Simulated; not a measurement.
What moves the results: Kronig-Penney superlattice by transfer matrices. A value that a table varies takes the place of the one given here.

Wells (width a, potential 0, mass mw) alternate with barriers (width b, height V0, mass mb); period d = a + b; c = hbar^2/2m0. The vector (psi, psi'/m) is continuous, and a layer of thickness t carries it by M = [[cos kt, (m/k) sin kt], [-(k/m) sin kt, cos kt]] with k = sqrt(m (E - V)/c); for E < V, k = i kappa gives [[cosh, (m/kappa) sinh], [(kappa/m) sinh, cosh]] of kappa t. A Bloch state obeys cos(q d) = tr(Mb Mw)/2.

Constants: hbar^2/2m0 = 3.80998211 eV angstrom^2.

Parameters, chosen for this exercise (near those of a GaAs superlattice with barriers of AlAs, Gamma valley only: the X edge of AlAs, about 0.2 eV up, is left out; not measured data):

| symbol | value | unit | meaning |
|---|---|---|---|
| a | 53 | angstrom | well width |
| V0 | 0.952 | eV | barrier height |
| mw | 0.0667 | m0 | mass in the wells |
| mb | 0.155 | m0 | mass in the barriers |
| bs | (6.5, 9.8, 13, 16.9, 20.8, 26, 32.5) | angstrom | barrier widths |
| b | 13 | angstrom | barrier width |

## Barrier width

First miniband against b. m_z = -2 c f'/d^2 with f = tr M/2 at the bottom of the band. E1 is the level of the single well, kappa1 its decay constant in the barrier.

First miniband:

| b (angstrom) | bottom (eV) | top (eV) | W (meV) | ln W | m_z (m0) |
|---|---|---|---|---|---|
| 6.5 | 0.0680 | 0.1290 | 61.03 | 4.111 | 0.101 |
| 9.8 | 0.0814 | 0.1144 | 33.01 | 3.497 | 0.145 |
| 13.0 | 0.0886 | 0.1068 | 18.18 | 2.900 | 0.219 |
| 16.9 | 0.0932 | 0.1020 | 8.784 | 2.173 | 0.380 |
| 20.8 | 0.0954 | 0.0997 | 4.245 | 1.446 | 0.682 |
| 26.0 | 0.0968 | 0.0984 | 1.610 | 0.476 | 1.54 |
| 32.5 | 0.0973 | 0.0978 | 0.4792 | -0.736 | 4.37 |

E1 = 0.0976 eV
kappa1 = 0.1864 1/angstrom

What does this show, and why?

W falls from 61.0 to 0.48 meV, and both edges close in on E1. The slope of ln W is -0.1862 per angstrom over the first two rows and -0.1864 over the last two, against -kappa1 = -0.1864: the width follows one power of the tunnelling amplitude once the wells couple weakly. m_z grows by a factor 43.1. Layers under about 10 angstrom are at the limit of envelope theory.

## From one barrier to a miniband

Transmission through N barriers separated by wells, between leads of the well material: T = 4/[(M11 + M22)^2 + (u M12 - M21/u)^2] with u = k/mw and M the product over all layers; twelve evenly spaced energies around the first miniband.

Transmission:

| E (eV) | tr M/2 of a period | N = 1 | N = 2 | N = 4 | N = 8 |
|---|---|---|---|---|---|
| 0.080430 | 2.084 | 0.0174 | 0.00102 | 4.30e-06 | 7.84e-11 |
| 0.083735 | 1.631 | 0.0180 | 0.00172 | 2.30e-05 | 4.36e-09 |
| 0.087040 | 1.199 | 0.0187 | 0.00330 | 0.000235 | 1.62e-06 |
| 0.090344 | 0.785 | 0.0193 | 0.00791 | 0.0352 | 0.0114 |
| 0.093649 | 0.391 | 0.0199 | 0.0322 | 0.0170 | 0.767 |
| 0.096954 | 0.015 | 0.0206 | 0.959 | 0.854 | 0.595 |
| 0.100259 | -0.343 | 0.0212 | 0.0440 | 0.0193 | 0.147 |
| 0.103564 | -0.684 | 0.0219 | 0.0118 | 0.419 | 0.155 |
| 0.106869 | -1.008 | 0.0225 | 0.00563 | 0.00133 | 0.000261 |
| 0.110174 | -1.315 | 0.0231 | 0.00341 | 0.000141 | 2.86e-07 |
| 0.113479 | -1.607 | 0.0237 | 0.00235 | 3.39e-05 | 7.47e-09 |
| 0.116784 | -1.883 | 0.0244 | 0.00176 | 1.19e-05 | 5.53e-10 |

What can be read from the table?

5 of the energies lie in the miniband (|tr M/2| <= 1); there T for N = 8 runs between 0.0114 and 0.767. In the gaps it falls with N: at E = 0.1168 eV from 1.19e-05 (N = 4) to 5.53e-10 (N = 8), a slope of ln T of -2.49 a period, against -2 arccosh|tr M/2| = -2.49.

## What each parameter does

Bottom and width of the first miniband, the gap above it, and m_z = -2 c f'/d^2 with f = tr M/2. Each row changes one parameter from the base and keeps the others.

Results:

| case | bottom (eV) | width (meV) | gap (meV) | m_z (m0) |
|---|---|---|---|---|
| base | 0.0886 | 18.2 | 262.7 | 0.2190 |
| a = 58 angstrom | 0.0783 | 15.0 | 231.6 | 0.2275 |
| b = 11 angstrom | 0.0846 | 26.4 | 247.7 | 0.1686 |
| V0 = 0.809 eV | 0.0821 | 22.1 | 242.7 | 0.1859 |
| mw = 0.06 m0 | 0.0922 | 20.1 | 279.5 | 0.1985 |
| mb = 0.1782 m0 | 0.0865 | 15.1 | 264.2 | 0.2583 |

How do the results move?

The largest shifts from the base row, up to three for each result and ties (the steps differ in size, so this ranks the rows, not the parameters). bottom (eV): a -0.0103, V0 -0.0065, b -0.0040. width (meV): b +8.2, V0 +3.9, a -3.2. gap (meV): a -31.1, V0 -20.0, mw +16.8. m_z (m0): b -0.0504, mb +0.0393, V0 -0.0330.

Computed by a small Python program: `OMP_NUM_THREADS=1 python calculate.py 1280453 1280454 out.jsonl` (the numbers bound the seed that draws the inputs); one thread of a shared host (Intel(R) Xeon(R) Processor @ 2.30GHz), about 0.06 s for the whole set of steps.
